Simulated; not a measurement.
Inputs raised by 10 %, one at a time: photoconductance decay in a wafer: bulk and surface recombination modes, and iron detection by pair splitting. Computed by a small Python program. Command: `OMP_NUM_THREADS=1 python calculate.py 3111170 3111171 out.jsonl pcd sens`. One thread of a shared host (Intel(R) Xeon(R) Processor @ 2.30GHz), about 0.03 s of CPU time with the checks.

Both faces of the wafer have the same S; injection is low and all coefficients are constant. x runs from -W/2 to W/2.

Inputs (values chosen for the exercise, modelled on p-type silicon):
```
quantity                                   value         unit
thickness W                                  775   micrometre
diffusivity D                               22.1       cm^2/s
bulk lifetime tau_b without iron              27  microsecond
surface recombination velocity S             520         cm/s
iron density [Fe]                        1.2e+10       1/cm^3
electron cross section of Fe_i           5.2e-15         cm^2
effective electron cross section of FeB  3.7e-16         cm^2
thermal velocity v_th                    1.1e+07         cm/s
boron density N_A                        8.8e+14       1/cm^3
storage temperature T                        310            K
```

Constants: k_B = 8.617333262e-05 eV/K.

Method:
- Even modes cos(a x) obey b tan b = S W/(2 D) with b = a W/2, odd modes sin(a x) obey -b cot b = S W/(2 D); each decays at the rate 1/tau_b + D a^2.
- tau_eff is the decay time of the first mode. The surface time is 1/(D a^2) of that mode; shortcuts for it are W/(2 S), W^2/(pi^2 D) and their sum, whose error is sum/surface time - 1.
- Low-injection rates add: 1/tau = 1/tau_eff + v_th sigma [Fe], with sigma of FeB before and of Fe_i after the pairs are split; [Fe] = C (1/tau_after - 1/tau_before), C = 1/(v_th (sigma_i - sigma_FeB)); a 1 % change needs about [Fe] = 0.01 C/tau_eff. The value for FeB is an effective one that includes re-emission from its level.
- Association time tau_a = 5.7e5 (T/N_A) exp(0.66 eV/(k_B T)) s with T in K and N_A in 1/cm^3 (an empirical form); the unpaired share is exp(-t/tau_a).

Runs; columns: (1) input moved; (2) from; (3) to; (4) tau_eff (microsecond); (5) lifetime after splitting (microsecond); (6) drop of the lifetime (%); (7) tau_a (min):
```
(1)                                                 (2)       (3)     (4)     (5)     (6)     (7)
base run                                              -         -  21.181  20.878  1.3311  179.66
diffusivity D (cm^2/s)                             22.1     24.31  21.076  20.775  1.3245  179.66
bulk lifetime tau_b without iron (microsecond)       27      29.7  22.808  22.456  1.4317  179.66
iron density [Fe] (1/cm^3)                      1.2e+10  1.32e+10  21.181  20.848  1.4621  179.66
electron cross section of Fe_i (cm^2)           5.2e-15  5.72e-15  21.181  20.848  1.4723  179.66
effective electron cross section of FeB (cm^2)  3.7e-16  4.07e-16  21.181  20.878  1.3209  179.66
boron density N_A (1/cm^3)                      8.8e+14  9.68e+14  21.181  20.878  1.3311  163.33
```

Exponents ln(y'/y) / ln(x'/x):
```
input                                    tau_eff  lifetime after splitting  drop of the lifetime  tau_a
diffusivity D                             -0.053                    -0.052                -0.052      0
bulk lifetime tau_b without iron           0.776                     0.765                 0.765      0
iron density [Fe]                          0.000                    -0.015                 0.985      0
electron cross section of Fe_i             0.000                    -0.015                 1.058      0
effective electron cross section of FeB    0.000                     0.000                -0.081      0
boron density N_A                          0.000                     0.000                 0.000     -1
```

Which inputs matter most for each result?

Among the inputs moved here: tau_eff answers most in size to bulk lifetime tau_b without iron (exponent +0.776), next to diffusivity D (-0.053); its exponent is below 0.0005 for iron density [Fe], electron cross section of Fe_i, effective electron cross section of FeB, boron density N_A. lifetime after splitting answers most in size to bulk lifetime tau_b without iron (exponent +0.765), next to diffusivity D (-0.052); its exponent is below 0.0005 for effective electron cross section of FeB, boron density N_A. drop of the lifetime answers most in size to electron cross section of Fe_i (exponent +1.058), next to iron density [Fe] (+0.985); its exponent is below 0.0005 for boron density N_A. tau_a answers most in size to boron density N_A (exponent -1.000); its exponent is below 0.0005 for diffusivity D, bulk lifetime tau_b without iron, iron density [Fe], electron cross section of Fe_i, effective electron cross section of FeB. Its exponent -1.000 in boron density N_A: each boron atom is a sink.

Extremes, crossings and ranges named in words are read from the listed rows.
